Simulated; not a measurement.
Diffusion-limited precipitation (Ham) of oxygen in silicon, with curvature and internal gettering. Changing the starting radius r0. Computed by a small Python program. Command: `OMP_NUM_THREADS=1 python calculate.py 3002829 3002830 out.jsonl oxyprecip sweep`. One thread of a shared host (Intel(R) Xeon(R) Processor @ 2.30GHz), about 0.02 s of CPU time with the checks.

N equal spheres grow from a supersaturated solution; each draws the steady flux of an isolated sphere, and the matrix concentration C falls as they grow.

Inputs (values chosen for the exercise, modelled on interstitial oxygen and iron in Czochralski silicon):

| quantity | value | unit |
|---|---|---|
| oxygen concentration C0 | 8e+17 | 1/cm^3 |
| solubility prefactor | 8.6e+22 | 1/cm^3 |
| solubility energy | 1.53 | eV |
| diffusion prefactor | 0.11 | cm^2/s |
| diffusion energy | 2.52 | eV |
| oxygen density in the precipitate C_p | 4.6e+22 | 1/cm^3 |
| interface energy gamma | 0.44 | J/m^2 |
| precipitate density N | 1.4e+11 | 1/cm^3 |
| temperature T | 875 | C |
| time t | 5.1 | h |

Constants: k_B = 8.617333262e-05 eV/K; k_B = 1.380649e-23 J/K.

Method:
- C* and D are prefactor x exp(-energy/(k_B T)); S = C0/C*; capillary length l = 2 gamma/(C_p k_B T); critical radius r_c = l/ln S (strain ignored).
- Temperatures in kelvin are T(C) + 273.15.
- dr/dt = D (C - C* exp(l/r))/(C_p r), C = C0 - (4 pi/3) N C_p (r^3 - r0^3), integrated adaptively (tolerance 1e-10); oxygen precipitated = C0 - C, its share of the excess = (C0 - C)/(C0 - C*).

One run for each value:

| starting radius r0 (nm) | radius r (nm) | oxygen precipitated (1/cm^3) | critical radius r_c (nm) |
|---|---|---|---|
| 0.40 | 7.679 | 1.2212e+16 | 0.31114 |
| 0.61 | 7.696 | 1.2291e+16 | 0.31114 |
| 0.94 | 7.732 | 1.2446e+16 | 0.31114 |
| 1.40 | 7.803 | 1.2741e+16 | 0.31114 |
| 2.20 | 7.986 | 1.3453e+16 | 0.31114 |
| 3.40 | 8.396 | 1.4904e+16 | 0.31114 |
| 7.80 | 10.935 | 2.2467e+16 | 0.31114 |
| 12.00 | 14.228 | 3.1081e+16 | 0.31114 |

Give the missing row, starting radius r0 (nm) = 5.10.

Computed row:
```
starting radius r0 (nm)  radius r (nm)  oxygen precipitated (1/cm^3)  critical radius r_c (nm)
5.10                             9.213                    1.7518e+16                   0.31114
```

Interpolating between the two neighbouring rows (the first column on a logarithmic scale, the others too where they are positive) misses most in oxygen precipitated (1/cm^3), by 4.0 %. Over the rows, radius r (nm) rises from 7.68 to 14.2 (exponent d ln y / d ln x 0.0054 between the first rows and 0.61 between the last); oxygen precipitated (1/cm^3) rises from 1.22e16 to 3.11e16 (exponent d ln y / d ln x 0.015 between the first rows and 0.75 between the last). Before depletion r^2 grows by nearly the same amount for every seed well above r_c, so the start matters only while r0 is comparable with r; seeds near r_c lag.

Caution (all rows): a critical radius of a few angstrom is a cluster of a few atoms, where a continuum interface energy is only a guide.
